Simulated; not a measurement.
p-channel MOS with a buried SiGe layer: buried and surface channels: two steps of the calculation.

Gate, insulator, undoped silicon cap (tc), undoped SiGe layer (tw), n-type body with full ionisation. One permittivity for all semiconductor layers. u is the upward band bending at the top of the SiGe layer, where the buried holes p2 sit as a sheet; the surface holes p1 sit at the insulator. Each sheet is one two-dimensional band: p = D Vt ln(1 + exp(eta)), D = m m0 q/(pi hbar^2). E0 = Eg - Vt ln(Nc/Nd) is the height of the Fermi level above the valence edge in the neutral body. Cox = eps0 eox/tox.

Parameters, values chosen for the exercise; band and dielectric values close to those of silicon: temperature T = 350 K; band gap Eg = 1.13 eV; relative permittivity eps_r = 11.6; conduction-band density of states at T Nc = 3.59e19 cm^-3; relative permittivity of the gate insulator (close to silicon nitride) eox = 7.69; insulator thickness tox = 10 nm; donor density of the body below the channel Nd = 7.4e16 cm^-3; flat-band voltage Vfb = 0.6 V; germanium fraction of the buried layer x = 0.5; valence-band offset per unit of x kv = 0.81 eV; silicon cap thickness tc = 1.9 nm; thickness of the SiGe layer tw = 7.7 nm; density-of-states mass of holes at the surface m1 = 0.6 m0; density-of-states mass of holes in the SiGe m2 = 0.31 m0; hole mobility at the surface u1 = 53 cm^2/(V s); hole mobility in the SiGe u2 = 150 cm^2/(V s); quantisation energy, taken equal in both channels Eq = 0.02 eV; gate voltage Vg = -0.81 V.

Constants: q = 1.602176634e-19 C, kB = 1.380649e-23 J/K, hbar = 1.054571817e-34 J s, m0 = 9.1093837015e-31 kg, Vt = kB T/q, eps0 = 8.8541878128e-14 F/cm where lengths are in cm. Results are converted to the units shown.

Task 1. New u. Depletion below the SiGe: u - Vt = q Nd W^2/(2 eps0 eps_r) + q Nd W tw/(eps0 eps_r); N_dep = Nd W; eta2 = (u + kv x - Eq - E0)/Vt; us = u + q (N_dep + p2) tc/(eps0 eps_r); eta1 = (us - Eq - E0)/Vt; Vg = Vfb - us - q (N_dep + p1 + p2)/Cox. Newton step u(new) = u - (Vg(u) - Vg)/s, s = dVg/du by central differences over 1e-6 V.

u at the start = 0.59 V

Give: W; N_dep; p2; us; p1; Vg(u); s; u after iteration 1.

Result 1.

W = 91.088 nm
N_dep = 6.7405e11 cm^-2
p2 = 5.2593e12 cm^-2
us = 0.76586 V
p1 = 1.0780e10 cm^-2
Vg(u) = -1.5646 V
s = -26.881
u after iteration 1 = 0.56193 V

Task 2. Hole sheets and mean mobility. Share p2/(p1 + p2); mean mobility (u1 p1 + u2 p2)/(p1 + p2); field in the cap q (N_dep + p2)/(eps0 eps_r).

converged u = 0.55631608 V

Find: p2; p1; share in the SiGe; mean mobility; field in the cap; drop across the cap.

Result 2.

p2 = 2.570e12 cm^-2
p1 = 2.459e8 cm^-2
share in the SiGe = 99.99 %
mean mobility = 150.0 cm^2/(V s)
field in the cap = 0.5026 MV/cm
drop across the cap = 0.09549 V

The drop across the cap is 0.236 of the offset kv x = 0.405 eV, so the surface is the shallower well for holes.

Range of the model: Fixed quantisation energies and sheet charges are rough: real levels rise with the field, and thin caps let the two channels merge.

Computed by a small program: `OMP_NUM_THREADS=1 python calculate.py 2042209 2042210 out.jsonl`, one thread of a shared Intel Xeon 2.30GHz, about 0.03 s for the whole run.
